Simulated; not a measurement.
Short-period [001] superlattice in sp3s* tight binding, step by step. Values are carried at full precision from step to step, so a last printed digit may differ when a step is redone from the rounded ones.

sp3s* tight binding, nearest neighbours only: anion (a) at 0, cation (c) at a/4 (1,1,1), orbitals s, px, py, pz, s* on each; k in units of 2 pi/a. With phases e_j = exp(i (pi/2) k.n_j) for n = (1,1,1), (1,-1,-1), (-1,1,-1), (-1,-1,1): g0 = (e1+e2+e3+e4)/4, g1 = (e1+e2-e3-e4)/4, g2 = (e1-e2+e3-e4)/4, g3 = (e1-e2-e3+e4)/4. The diagonal holds the levels Esa, Epa, Exa (s*) and Esc, Epc, Exc. Anion-cation block: <sa|sc> = Vss g0; <sa|xc> = Vsapc g1; <xa|sc> = -Vscpa g1; <xa|xc> = Vxx g0; <xa|yc> = <ya|xc> = Vxy g3, <xa|zc> = <za|xc> = Vxy g2, <ya|zc> = <za|yc> = Vxy g1; <s*a|xc> = Vxapc g1; <xa|s*c> = -Vpaxc g1; y and z take g2 and g3 in place of g1; s-s* and s*-s* vanish.

Inputs chosen for the exercise (A near a published set for InP, B for GaP; the strain from their mismatch of about 7 % is left out; the results hold for these values, not for the real material):
- pA = (-8.503, 0.874, -1.487, 4.059, 8.246, 7.079, -5.367, 1.883, 4.22, 2.224, 5.571, 3.472, 4.471) eV (order Esa, Epa, Esc, Epc, Exa, Exc, Vss, Vxx, Vxy, Vsapc, Vscpa, Vxapc, Vpaxc)
- pB = (-8.128, 1.128, -2.192, 4.121, 8.522, 7.195, -7.486, 2.152, 5.126, 4.279, 6.325, 4.654, 5.081) eV (the same for B)
- dEv = 0.4 eV (valence offset: Ev(B) lies this far below Ev(A))
- n = 1 (monolayers of A)
- m = 1 (monolayers of B)

## Band line-up of the two bulk crystals

Edges on the common scale: Ev, the conduction level at Gamma, the minimum on (kx,0,0) for kx from 0.5 to 1, and the level at X.

Edges (eV):
```
crystal       Ev   Gamma  Delta minimum       X
A         0.0000  1.4164         2.4359  2.4359
B        -0.4000  2.4896         1.9519  1.9519
```

For Gamma electrons A is the well, 1.073 eV deep; for X electrons B is, 0.484 eV deep; holes sit in A.

## Shifted levels

Planes alternate anion, cation along [001], a/4 apart; at zero in-plane momentum s, pz, s* form one block. All levels of A are shifted so that its Ev (lower root of [[Epa, Vxx], [Vxx, Epc]]) is 0, and those of B so that its Ev is -dEv. A monolayer is an anion plane and the cation plane above it; an anion between unlike cations takes the mean of the two anion levels; each bond takes the couplings of its cation. Block from an anion to the cation above: U with Vss/2 (s,s), Vsapc/2 (s,z), -Vscpa/2 (z,s), Vxx/2 (z,z), Vxapc/2 (s*,z), -Vpaxc/2 (z,s*); to the cation below: the same with the s-z and s*-z signs reversed. The cell of n + m monolayers is closed with the phase exp(2 pi i q). No spin-orbit coupling. In this block 2 (n + m) levels are filled.

Parameters in the order Esa, Epa, Esc, Epc, Exa, Exc, Vss, Vxx, Vxy, Vsapc, Vscpa, Vxapc, Vpaxc. Find Ev of each set and shift the levels.

Ev before the shift (eV): A 0.0004, B 0.0033

Levels (eV):
```
plane                  s       p      s*
anion A          -8.5034  0.8736  8.2456
cation A         -1.4874  4.0586  7.0786
anion B          -8.5313  0.7247  8.1187
cation B         -2.5953  3.7177  6.7917
interface anion  -8.5173  0.7992  8.1822
```

## The matrix for n = 1, m = 1 at q = 0

Planes in the order a1, c1, a2, c2, ...; the A cations come first.

H (eV), lower triangle:
```
        sa1     za1     *a1     sc1     zc1    *c1     sa2     za2    *a2     sc2    zc2    *c2
sa1  -8.517
za1       0   0.799
*a1       0       0   8.182
sc1  -2.683  -2.785       0  -1.487
zc1   1.112   0.942   1.736       0   4.059
*c1       0  -2.236       0       0       0  7.079
sa2       0       0       0  -2.683  -1.112      0  -8.517
za2       0       0       0   2.785   0.942  2.236       0   0.799
*a2       0       0       0       0  -1.736      0       0       0  8.182
sc2  -3.743   3.163       0       0       0      0  -3.743  -3.163      0  -2.595
zc2  -2.139   1.076  -2.327       0       0      0   2.139   1.076  2.327       0  3.718
*c2       0   2.541       0       0       0      0       0  -2.541      0       0      0  6.792
```

## Levels of the small cell

Diagonalise (s, pz, s* block of a cell with n = 1, m = 1; px and py are apart). The lowest 4 levels are filled. Give the share of the cation weight of the lowest empty level that lies on the A cations, c1.

levels (eV): -12.692  -9.465  -7.218  -0.187  1.863  2.153  2.812  4.915  6.951  8.182  10.353  10.824

share on A cations = 0.687

The lowest empty level is number 5, at 1.863 eV.

## Checks

- Cell of two equal monolayers against the bulk levels at Gamma and X: they agree to 1e-10 or better.

(a small program, `OMP_NUM_THREADS=1 python calculate.py 1450783 1450784 out.jsonl`, Intel(R) Xeon(R) Processor @ 2.30GHz, 1 thread, shared host, about 0.3 s.)
